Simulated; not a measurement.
# Worked calculation: interface traps by the conductance method, a continuum of levels

A small program, about 0.01 s, one thread, Intel Xeon 2.30GHz (shared host): `OMP_NUM_THREADS=1 python calculate.py 2030082 2030083 out.jsonl` Printed values are rounded.

MOS capacitor on an n-type substrate; psi is the band bending, negative in depletion; only majority carriers are counted. The traps exchange electrons with the conduction band; their admittance lies in parallel with Cd, and that pair in series with Cox and Rs. w = 2 pi f.

Values chosen for this exercise; band and dielectric values close to those of silicon:

| symbol | value | unit | meaning |
|---|---|---|---|
| T | 200 | K | temperature |
| eps_r | 11.7 |  | relative permittivity |
| Nd | 7e16 | cm^-3 | donor density |
| EOT | 3.8 | nm | equivalent oxide thickness |
| ps | -0.079 | V | band bending psi |
| sn | 1.7e-15 | cm^2 | capture cross-section for electrons |
| vth | 1.9e7 | cm/s | thermal velocity |
| Dit | 1.3e12 | cm^-2 eV^-1 | interface trap density |
| Rs | 0.012 | ohm cm^2 | series resistance times area |
| f | 4.4e6 | Hz | signal frequency |

Constants: q = 1.602176634e-19 C, kB = 1.380649e-23 J/K, Vt = kB T/q, eps0 = 8.8541878128e-14 F/cm where lengths are in cm. Results are converted to the units shown.

## Capacitances and time constant

Cox = 3.9 eps0/EOT, LD = sqrt(eps0 eps_r Vt/(q Nd)), u = psi/Vt, Cd = (eps0 eps_r/(sqrt(2) LD)) |exp(u) - 1|/sqrt(exp(u) - u - 1); ns = Nd exp(u); tau = 1/(sn vth ns), Cit = q Dit (Dit per eV).

Cox = 908.7193 nF/cm^2
Cd = 303.1142 nF/cm^2
ns = 7.151311e14 cm^-3
tau = 4.329242e-8 s
Cit = 208.2830 nF/cm^2

## Parallel conductance and capacitance

With x = w tau: Gp/w = Cit ln(1 + x^2)/(2 x), Cp = Cd + Cit arctan(x)/x.

x = 1.196863
Gp/w = 77.34601 nF/cm^2
Cp = 455.3454 nF/cm^2

The peak of Gp/w lies at x = 1.98 with the height 0.402 Cit; this frequency gives 0.371 Cit.

## What the bridge reads

Z = Rs + 1/(i w Cox) + 1/(Gp + i w Cp); the bridge reads 1/Z = Gm + i w Cm.

Cm = 295.5064 nF/cm^2
Gm/w = 63.42489 nF/cm^2

## Extraction from the readings

Ignoring Rs: Gp/w = w Cox^2 Gm/[Gm^2 + w^2 (Cox - Cm)^2].

extracted Gp/w = 137.8083 nF/cm^2

The uncorrected series resistance makes this 78 % above the true Gp/w.
